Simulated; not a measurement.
# From time to remove the oxide in vacuum back to evaporation coefficient alpha of SiO

Model: silicon, its oxide and volatile SiO: active and passive oxidation, oxide removal in vacuum and hydrogen. Computed by a small Python program. Command: `OMP_NUM_THREADS=1 python calculate.py 3011638 3011639 out.jsonl sioeq inv`. One thread of a shared host (Intel(R) Xeon(R) Processor @ 2.30GHz), about 0.01 s of CPU time with the checks.

Ideal gases, pure solids, standard pressure 1e5 Pa; N_Si = 49.9 atoms/nm^3, N_ox = 22.1 SiO2/nm^3, masses SiO 44.085 u and O2 31.998 u.

Inputs (values chosen for the exercise, modelled on the Si-O-H system):

| quantity | value | unit |
|---|---|---|
| dH of Si + SiO2 -> 2 SiO(g) | 692.3 | kJ/mol |
| dS of Si + SiO2 -> 2 SiO(g) | 337 | J/(mol K) |
| temperature T | 1400 | K |
| oxide thickness d | 1 | nm |

Constants: R = 8.314462618 J/(mol K); u = 1.6605390666e-27 kg; k_B = 1.380649e-23 J/K.

Method. At the Si/SiO2 contact p_eq(SiO) = 1e5 Pa x exp[-(dH - T dS)/(2 R T)]. Free evaporation: flux = alpha p_eq/sqrt(2 pi M k_B T); two SiO remove one SiO2, so the oxide thins at flux/(2 N_ox).

Task: A run gave the result below. Find the evaporation coefficient alpha of SiO, known to lie between 0.051 and 0.1.

time to remove the oxide in vacuum = 0.009152737 s

Result:

Each step takes the trial c = (a f_b - b f_a)/(f_b - f_a), f being the result less the target and a, b, c the logarithms of the listed values; c replaces end b, the old b replaces a if the sign of f changed, and otherwise f_a is halved.

Scan of the range:

| evaporation coefficient alpha of SiO | time to remove the oxide in vacuum (s) |
|---|---|
| 0.0510 | 0.0106100 |
| 0.0571 | 0.0094765 |
| 0.0638 | 0.0084813 |
| 0.0714 | 0.0075786 |
| 0.0799 | 0.0067723 |
| 0.0894 | 0.0060527 |
| 0.1000 | 0.0054111 |

False position (Illinois rule, in the logarithm of the input) inside the bracket:

| step | end a | end b | trial | time to remove the oxide in vacuum (s) |
|---|---|---|---|---|
| 1 | 0.0571000 | 0.0638000 | 0.0591989 | 0.00914054 |
| 2 | 0.0571000 | 0.0591989 | 0.0590494 | 0.00916368 |
| 3 | 0.0591989 | 0.0590494 | 0.0591200 | 0.00915273 |
| 4 | 0.0590494 | 0.0591200 | 0.0591200 | 0.00915274 |

Time to remove the oxide in vacuum falls at every point of a 13-point scan of the range (every second point is shown), so one value fits; it is bracketed by 0.0571 and 0.0638. The scan shows a pure power law with exponent -1.000, so scaling from any one row also gives the answer directly. Answer: evaporation coefficient alpha of SiO = 0.05912.

Caution: real oxides go by voids that nucleate and spread, which takes longer than uniform thinning.
